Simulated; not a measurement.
Inside a calculation. Model: X-ray photoelectron analysis of a thin oxide on a semiconductor: attenuation lengths, thickness, angle series and band offsets. Computed by a small Python program that keeps every step. Command: `OMP_NUM_THREADS=1 python calculate.py 3111414 3111415 out.jsonl xps walk`. One thread of a shared host (Intel(R) Xeon(R) Processor @ 2.30GHz), about 0.01 s of CPU time with the checks. Intermediate numbers are printed to about 6 digits and carried at full precision; extremes and crossings named in words are read from the listed rows.

The same element is seen in the oxide and in the substrate, at nearly the same kinetic energy; films are flat and uniform, and the work function is ignored.

Inputs (values chosen for the exercise, modelled on SiO2 on 4H-SiC): photon energy = 2000 eV; binding energy of the core level = 100.5 eV; oxide density = 2.18 g/cm^3; oxide formula mass = 60.08 g/mol; valence electrons per oxide formula = 16; oxide gap = 9.02 eV; substrate density = 3.21 g/cm^3; substrate formula mass = 40.1 g/mol; valence electrons per substrate formula = 8; substrate gap = 3.26 eV; oxide thickness d = 5 nm; emission angle from the normal = 0 degrees; attenuation length over inelastic mean free path = 0.93; carbon overlayer = 0.43 nm; counts in the two peaks together = 40000; valence band offset used to make the data = 2.85 eV; core level less valence band top, substrate = 98.84 eV; core level less valence band top, thick oxide = 98.27 eV; field in the oxide = 0.8 MV/cm.

## Inelastic mean free paths

TPP-2M: lambda = E/(E_p^2 [b ln(c E) - C/E + D/E^2]) in angstrom, E_p = 28.8 sqrt(N_v rho/M), b = -0.10 + 0.944/sqrt(E_p^2 + E_g^2) + 0.069 rho^0.1, c = 0.191/sqrt(rho), U = N_v rho/M, C = 1.97 - 0.91 U, D = 53.4 - 20.8 U, with E = photon energy less binding energy in eV. Attenuation length L = factor x lambda.

kinetic energy E = 1899.5 eV

Terms:
```
layer      E_p (eV)          b         c  lambda (nm)
oxide       21.9440  0.0143808  0.129362      5.03095
substrate   23.0472  0.0180911  0.106606      3.75015
```

L in the oxide = 4.67879 nm

L in the substrate = 3.48764 nm

## Peak ratio

R_0 = (rho_o/M_o) L_o/((rho_s/M_s) L_s); peak ratio R = I_ox/I_sub = R_0 [exp(d/(L_o cos theta)) - 1]; hence d = L_o cos theta ln(1 + R/R_0). A carbon layer weakens both peaks alike, by exp(-d_C/(L_o cos theta)) if its L is taken equal to L_o. This R_0 leaves out intrinsic losses from the substrate peak, so calibrated values can be larger.

R_0 = 0.608090

d/(L_o cos theta) = 1.06865

ratio R = 1.16234

oxide share of the counts = 0.537537

attenuation by carbon = 0.912193

depth 3 L_o cos theta = 14.0364 nm

## Error budget of the thickness

With x = d/(L_o cos theta): d ln d/d ln R = (1 - exp(-x))/x = -d ln d/d ln R_0; counting error of R = 1/sqrt(N f (1 - f)), f the oxide share, which times the sensitivity gives that of d; an angle error adds tan(theta) d theta; d is proportional to L_o at fixed R_0. Assumed errors: 5 % in R_0, 1 degree, 5 % in L_o.

sensitivity to R = 0.614352

counting error of d = 0.616091 %

R_0 = 3.07176 %

angle = 0 %

L_o = 5 %

The attenuation length is the largest of these terms.

## Angle series: uniform film or islands?

Islands: half of the surface carries 2 d and half none, R = R_0 (1/2)(1 - t)/(1/2 + t/2) with t = exp(-2 d/(L_o cos theta)); the apparent thickness is read with the uniform formula.

Against the angle:
```
theta (degrees)  R, uniform  R, islands  apparent d, islands (nm)
0                    1.1623    0.479754                   2.72133
20                   1.2880    0.494670                   2.61708
35                   1.6334    0.524720                   2.38441
45                   2.1482    0.551641                   2.13597
55                   3.3104    0.579490                   1.79630
65                   7.0153    0.600400                   1.35805
75                  37.1623    0.607774                   0.83906
```

A uniform film gives d = 5 nm at every angle. The island film of the same volume reads 2.72 nm at normal emission and 0.839 nm at 75 degrees; its ratio cannot pass R_0, since the bare half always shows the substrate.

## Band offsets by core levels

Valence band offset = (E_core - E_v)(substrate) - (E_core - E_v)(oxide) + (core level separation at the interface, oxide less substrate). The separation is made here from the given offset; a uniform field F that raises the binding energy towards the surface shifts the oxide peak by e F <z>, <z> = d/(1 - exp(-x)) - d/x, x = d/(L_o cos theta), being the mean distance from the interface. Conduction band offset = oxide gap - substrate gap - valence band offset.

separation without field = 2.28 eV

<z> = 2.93702 nm

separation with field = 2.51496 eV

apparent valence band offset = 3.08496 eV

true conduction band offset = 2.91 eV

apparent conduction band offset = 2.67504 eV

The field biases both offsets by 0.23 eV, in opposite directions.

Checks made by the program: thickness recovered (relative difference below 1e-10).
